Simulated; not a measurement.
Inside a calculation. Model: X-ray reflectivity of a thin film on silicon: critical angles, Parratt recursion, fringes and roughness. Computed by a small Python program that keeps every step. Command: `OMP_NUM_THREADS=1 python calculate.py 3121087 3121088 out.jsonl xrr walk`. One thread of a shared host (Intel(R) Xeon(R) Processor @ 2.30GHz), about 0.01 s of CPU time with the checks. Intermediate numbers are printed to about 6 digits and carried at full precision; extremes and crossings named in words are read from the listed rows.

n = 1 - delta + i beta; the classical electron radius is r_e = 2.8179403e-6 nm. Layer 0 is vacuum, 1 the film, 2 the substrate.

Inputs (values chosen for the exercise, modelled on SiO2 on silicon, copper K-alpha radiation): wavelength lambda = 0.15406 nm; film density rho = 2.21 g/cm^3; effective electrons per unit mass, film = 0.499 mol/g; beta/delta, film = 0.013; film thickness d = 30.3 nm; roughness of the surface sigma_1 = 0.2 nm; roughness of the interface sigma_2 = 0.28 nm; substrate density = 2.33 g/cm^3; effective electrons per unit mass, substrate = 0.507 mol/g; beta/delta, substrate = 0.023; grazing angle theta = 1.34 degrees.

Constants: N_A = 6.02214076e+23 1/mol.

## Optical constants

delta = r_e lambda^2 rho_e/(2 pi), rho_e = density x electrons per mass x N_A; critical angle sqrt(2 delta), q_c = 4 sqrt(pi r_e rho_e).

Constants:
```
layer      rho_e (1/nm^3)        delta         beta  critical angle (degrees)  q_c (1/nm)
film              664.116  7.06928e-06  9.19007e-08                  0.215440    0.306706
substrate         711.402  7.57263e-06  1.74170e-07                  0.222977    0.317437
```

Film and substrate have nearly the same electron density, so the fringes are weak.

## Critical angle of the film

The formulas are those given above.

critical angle of the film = 0.215440 degrees

## Reflectivity at one angle

k_j = (2 pi/lambda) sqrt(sin^2 theta - 2 delta_j + 2 i beta_j); r_ij = (k_i - k_j)/(k_i + k_j) x exp(-2 k_i k_j sigma^2) (Nevot-Croce); r = (r_01 + r_12 p)/(1 + r_01 r_12 p), p = exp(2 i k_1 d); R = |r|^2.

k_0, k_1, k_2 (1/nm): [0.953746, 0.941336+0.000162i, 0.940446+0.000308i]

1000 r_01 = 6.09447-0.08035i

1000 r_12 = 0.411537-0.067505i

p = 0.870742+0.471508i

reflectivity R = 4.20534e-05

q = 4 pi sin(theta)/lambda = 1.90749 1/nm

## Fringe period, contrast and decay

Far above the critical angle the period is d theta = lambda/(2 d), or 2 pi/d in q; the envelope runs between (|r_01| - |r_12 p|)^2 and (|r_01| + |r_12 p|)^2; contrast = 2 a b/(a^2 + b^2) with a = |r_01|, b = |r_12 p|; roughness factors on the amplitudes are about exp(-q^2 sigma^2/2).

period in theta = 0.145660 degrees

period in q = 0.207366 1/nm

contrast = 0.134886

roughness factor, surface = 0.929814

roughness factor, interface = 0.867075

## Thickness from the minima

Minima of R theta^4 are located on 6001 points over 7.5 periods, from 1.15 times the larger critical angle. With refraction, sin^2(theta_m) = 2 delta + m^2 (lambda/(2 d))^2, m integer or half-integer; the first six minima are used, and the first order is the one that minimises the largest residual of the least-squares line plus the distance of its intercept from 2 delta. Without refraction, d = lambda/(2 x mean step of sin theta).

Minima:
```
order m  theta (degrees)  sin^2 theta
1.5             0.314688  3.01655e-05
2.5             0.429031  5.60691e-05
3.5             0.558304  9.49473e-05
4.5             0.694314  1.46840e-04
5.5             0.833783  2.11753e-04
6.5             0.975255  2.89701e-04
```

d with refraction = 30.2403 nm

d without refraction = 33.4091 nm

Against d = 30.3 nm the errors are -0.20 % with and +10.26 % without refraction. The orders are half-integers, as r_01 and r_12 have the same sign for a film less dense than the substrate.

## Which roughness does what

R is averaged over one period above each angle (64 points); contrast = (max - min)/(max + min) of R theta^4 over that period. Cases: smooth; only sigma_1; only sigma_2; both.

Mean R and contrast:
```
theta (degrees)     R smooth  contrast   R, sigma_1  contrast, sigma_1   R, sigma_2  contrast, sigma_2      R, both  contrast, both
0.8              2.52000e-04  0.141083  2.37561e-04           0.140701  2.51968e-04           0.133220  2.37528e-04        0.132601
1.2              5.37871e-05  0.142625  4.73393e-05           0.152587  5.37286e-05           0.125291  4.72814e-05        0.136590
1.8              1.11653e-05  0.143019  8.43139e-06           0.153899  1.11512e-05           0.108840  8.41708e-06        0.114628
2.5              3.12468e-06  0.143081  1.83946e-06           0.190503  3.11527e-06           0.084325  1.83005e-06        0.120350
3.5              8.39434e-07  0.143184  3.03080e-07           0.256211  8.35122e-07           0.053275  2.98867e-07        0.110117
```

At 2.5 degrees sigma_1 alone multiplies the mean R by 0.59 and sigma_2 alone by 1.00; the contrast goes from 0.14 (smooth) to 0.19 and 0.08.

Checks made by the program: smooth bare substrate far above q_c against (q_c/2q)^4 (relative difference 1e-03).
